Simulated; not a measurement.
From one set of inputs to another, one input at a time: scattering rates of a carrier in a spherical band by Fermi's golden rule. Computed by a small Python program. Command: `OMP_NUM_THREADS=1 python calculate.py 3004201 3004202 out.jsonl scatter ladder`. One thread of a shared host (Intel(R) Xeon(R) Processor @ 2.30GHz), about 0.01 s of CPU time with the checks.

For isotropic or elastic processes the rate listed is the momentum relaxation rate; for polar optical scattering the out-scattering rate W and the momentum rate W (1 - (k'/k) <cos>) differ. Transfer to upper valleys is left out, so total rates above their minima (about 0.3 eV in GaAs) are too low.

The inputs printed are set A. Set A is modelled on AlN; the values taken over come from a set modelled on ZnO. Inputs not listed in the table keep their values of set A, so the rows need not describe a real material.

Inputs (values chosen for the exercise, modelled on AlN):
```
quantity                               value    unit
effective mass m                       0.327     m_0
non-parabolicity alpha                   0.1    1/eV
static permittivity eps_s                8.5       -
high-frequency permittivity eps_inf      4.6       -
density rho                             3260  kg/m^3
sound velocity v_l                     11200     m/s
acoustic deformation potential D_A       9.6      eV
optical phonon energy hbar w             112     meV
piezoelectric coupling K               0.098       -
ionised impurity density N_I         1.9e+15  1/cm^3
temperature T                            400       K
carrier energy E                          15     meV
neutral impurity density N_n         5.8e+15  1/cm^3
```

Crystal: polar. Band: Kane. Impurity formula: Brooks-Herring. Further scattering: neutral impurities.

Constants: k_B = 1.380649e-23 J/K; e = 1.602176634e-19 C; hbar = 1.054571817e-34 J s; m_0 = 9.1093837015e-31 kg; k_B = 8.617333262e-05 eV/K; hbar = 6.582119569e-16 eV s; eps_0 = 8.8541878128e-12 F/m.

Method:
- Kane band: hbar^2 k^2/(2 m) = E (1 + alpha E), speed v = hbar k/(m (1 + 2 alpha E)), states per spin, volume and energy g(E) = m k (1 + 2 alpha E)/(2 pi^2 hbar^2); overlap factors are set to 1. Masses are multiplied by m_0 and all formulas are in SI units.
- Acoustic deformation potential (elastic, equipartition, absorption and emission together): 1/tau = 2 pi k_B T D_A^2 g(E)/(hbar rho v_l^2).
- Phonon occupation N_q = 1/(exp(hbar w/(k_B T)) - 1).
- Polar optical, unscreened: W = e^2 w (1/eps_inf - 1/eps_s) m (1 + 2 alpha E') ln|(k + k')/(k - k')| / (4 pi eps_0 hbar^2 k), times N_q for absorption (E' = E + hbar w) and N_q + 1 for emission (E' = E - hbar w > 0), with alpha = 0 for a parabolic band; mean cosine of the angle <cos> = (k^2 + k'^2)/(2 k k') - 1/ln|(k + k')/(k - k')|.
- Momentum rate of a polar process: W (1 - (k'/k) <cos>).
- Piezoelectric (elastic, unscreened, momentum relaxation): 1/tau = e^2 K^2 k_B T m (1 + 2 alpha E)/(2 pi eps_s eps_0 hbar^3 k), with alpha = 0 for a parabolic band.
- Singly charged impurities, momentum relaxation: 1/tau = N_I e^4 m (1 + 2 alpha E) Phi/(8 pi (eps_s eps_0)^2 hbar^3 k^3), with alpha = 0 for a parabolic band.
- Brooks-Herring: Phi = ln(1 + b) - b/(1 + b), b = 4 k^2 L_s^2.
- Debye screening by free carriers of density N_I: L_s = sqrt(eps_s eps_0 k_B T/(e^2 N_I)).
- Neutral impurities (Erginsoy): 1/tau = 20 N_n a_B hbar/m, a_B = 4 pi eps_s eps_0 hbar^2/(m e^2).
- Rates add: 1/tau_m is the sum, and the mean free path is v tau_m.

Each row keeps all changes above it:
```
input moved                                 from     to  acoustic rate (1/s)  momentum relaxation time tau_m (fs)  mean free path (nm)
set A                                          -      -            9.302e+11                                161.0                20.41
optical phonon energy hbar w (meV)           112   70.9            9.302e+11                                 88.3                11.19
carrier energy E (meV)                        15     82            2.211e+12                                 13.7                 4.01
ionised impurity density N_I (1/cm^3)    1.9e+15  1e+18            2.211e+12                                 12.7                 3.72
effective mass m (m_0)                     0.327  0.267            1.632e+12                                 14.0                 4.53
piezoelectric coupling K                   0.098    0.2            1.632e+12                                 13.5                 4.38
non-parabolicity alpha (1/eV)                0.1   0.17            1.655e+12                                 13.5                 4.34
acoustic deformation potential D_A (eV)      9.6    8.1            1.178e+12                                 13.6                 4.37
```

Acoustic rate goes from 9.30e11 to 1.18e12, a factor 1.27 in all. The largest single move comes from carrier energy E (a factor 2.38), and acoustic deformation potential D_A works against it (a factor 0.712). Momentum relaxation time tau_m goes from 161 to 13.6, a factor 0.0843 in all. The largest single move comes from carrier energy E (a factor 0.155). Mean free path goes from 20.4 to 4.37, a factor 0.214 in all. The largest single move comes from carrier energy E (a factor 0.358), and effective mass m works against it (a factor 1.22). The single moves hold for this order of the switches; the total does not depend on the order.

Caution (all rows): Erginsoy's formula holds for k a_B below about 0.5 and for dopants that stay neutral, which means low temperature; elsewhere it is only a rough constant rate. Caution (rows carrier energy E, ionised impurity density N_I, effective mass m, piezoelectric coupling K, non-parabolicity alpha, acoustic deformation potential D_A): hbar/tau is more than half the carrier energy, so the golden rule and a sharp energy lose their meaning.

Extremes, crossings and ranges named in words are read from the listed rows.
